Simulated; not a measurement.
# From one set of inputs to another, one input at a time

Model: diffusion-limited precipitation (Ham) of oxygen in silicon, with curvature and internal gettering. Computed by a small Python program. Command: `OMP_NUM_THREADS=1 python calculate.py 3027545 3027546 out.jsonl oxyprecip ladder`. One thread of a shared host (Intel(R) Xeon(R) Processor @ 2.30GHz), about 0.02 s of CPU time with the checks.

N equal spheres grow from a supersaturated solution; each draws the steady flux of an isolated sphere, and the matrix concentration C falls as they grow.

The inputs printed are set A. Inputs not listed in the table keep their values of set A, so the rows need not describe a real material.

Inputs (values chosen for the exercise, modelled on interstitial oxygen and iron in Czochralski silicon):
```
quantity,value,unit
oxygen concentration C0,6.8e+17,1/cm^3
solubility prefactor,9.7e+22,1/cm^3
solubility energy,1.51,eV
diffusion prefactor,0.14,cm^2/s
diffusion energy,2.51,eV
oxygen density in the precipitate C_p,4.6e+22,1/cm^3
interface energy gamma,0.55,J/m^2
precipitate density N,3.1e+10,1/cm^3
starting radius r0,3.7,nm
temperature T,1025,C
time t,2.7,h
metal diffusion prefactor,0.001,cm^2/s
metal diffusion energy,0.651,eV
gettering temperature T_g,500,C
```

Constants: k_B = 8.617333262e-05 eV/K; k_B = 1.380649e-23 J/K.

Method:
- C* and D are prefactor x exp(-energy/(k_B T)); S = C0/C*; capillary length l = 2 gamma/(C_p k_B T); critical radius r_c = l/ln S (strain ignored).
- Temperatures in kelvin are T(C) + 273.15.
- dr/dt = D (C - C* exp(l/r))/(C_p r), C = C0 - (4 pi/3) N C_p (r^3 - r0^3), integrated adaptively (tolerance 1e-10); oxygen precipitated = C0 - C, its share of the excess = (C0 - C)/(C0 - C*).
- The precipitates act as perfect sinks: tau_g = 1/(4 pi N r D_m) with r after the time t, D_m = prefactor x exp(-energy/(k_B T_g)); mean spacing N^(-1/3).

Each row keeps all changes above it:
```
input moved,from,to,oxygen precipitated (1/cm^3),critical radius r_c (nm),gettering time tau_g (s)
set A,-,-,7.6233e+16,0.81845,19.220
time t (h),2.7,2.6,7.2422e+16,0.81845,19.550
solubility prefactor (1/cm^3) and solubility energy (eV),"9.7e+22, 1.51","9e+22, 1.52",7.6834e+16,0.74352,19.170
interface energy gamma (J/m^2),0.55,0.57,7.6744e+16,0.77055,19.177
oxygen concentration C0 (1/cm^3),6.8e+17,9.5e+17,1.3575e+17,0.64953,15.866
starting radius r0 (nm),3.7,4.5,1.3703e+17,0.64953,15.807
precipitate density N (1/cm^3),3.1e+10,1.9e+10,8.7463e+16,0.64953,25.446
```

Which inputs carry the difference?

Oxygen precipitated goes from 7.62e16 to 8.75e16, a factor 1.15 in all. The largest single move comes from oxygen concentration C0 (a factor 1.77), and precipitate density N works against it (a factor 0.638). Critical radius r_c goes from 0.818 to 0.650, a factor 0.794 in all. The largest single move comes from oxygen concentration C0 (a factor 0.843), and interface energy gamma works against it (a factor 1.04). Gettering time tau_g goes from 19.2 to 25.4, a factor 1.32 in all. The largest single move comes from precipitate density N (a factor 1.61), and oxygen concentration C0 works against it (a factor 0.827). The single moves hold for this order of the switches; the total does not depend on the order.

Caution (all rows): one size class, no nucleation, no strain and no self-interstitials: real distributions coarsen, and the sinks work only while the metal is supersaturated.

Extremes, crossings and ranges named in words are read from the listed rows.
